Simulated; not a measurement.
Low-temperature mobility of a two-dimensional electron gas with static screening: one step, computed by a small program.

One subband is filled, the gas is degenerate and scatters at the Fermi circle; one permittivity serves on both sides of the interface. All formulas are in SI units, masses times m_0. Piezoelectric and polar phonons are left out, and n_s is taken as set by a gate, independent of N_i.

Question. Interface roughness. Form factors of a sheet of zero thickness: G(q) = 1, P(q) = exp(-q d). Dielectric function eps(q) = 1 + q_TF G(q)/q, with q = 2 k_F sin(theta/2). Roughness: <|U|^2> = (e F)^2 S(q), S = pi Delta^2 Lambda^2 exp(-q^2 Lambda^2/4). 1/tau_t = (m/(pi hbar^3)) int_0^pi (1 - cos theta) <|U|^2>/eps(q)^2 dtheta; the quantum rate 1/tau_q drops the factor (1 - cos theta); 200 Gauss-Legendre points in s with theta = pi s^2, s from 0 to 1; mu = e tau_t/m.

Inputs (values chosen for the exercise, modelled on a ZnO heterojunction):
```
quantity                                        value    unit
in-plane mass m                                 0.294     m_0
permittivity eps                                 8.24       -
roughness height Delta                            0.2      nm
correlation length Lambda                         2.1      nm
remote charge density N_i                     2.1e+10  1/cm^2
distance d of the charges from the interface      6.7      nm
```

Wave function: ideal sheet. Roughness spectrum: Gaussian.

k_F = 0.4621994 1/nm

q_TF = 1.348494 1/nm

effective field F = 0.3827647 MV/cm

Constants: m_0 = 9.1093837015e-31 kg; hbar = 1.054571817e-34 J s; e = 1.602176634e-19 C; eps_0 = 8.8541878128e-12 F/m.

Give: tau_t, roughness; tau_q, roughness; roughness mobility; tau_t/tau_q, roughness.

Answer.

tau_t, roughness = 3.2723 ps

tau_q, roughness = 4.1194 ps

roughness mobility = 19576 cm^2/(V s)

tau_t/tau_q, roughness = 0.79436

k_F Lambda = 0.97: the roughness is short against the Fermi wavelength and scatters through large angles.

Timing: the run behind this needed 0.01 s on one thread of Intel Xeon at 2.3 GHz. The host was shared, so the time is rough.
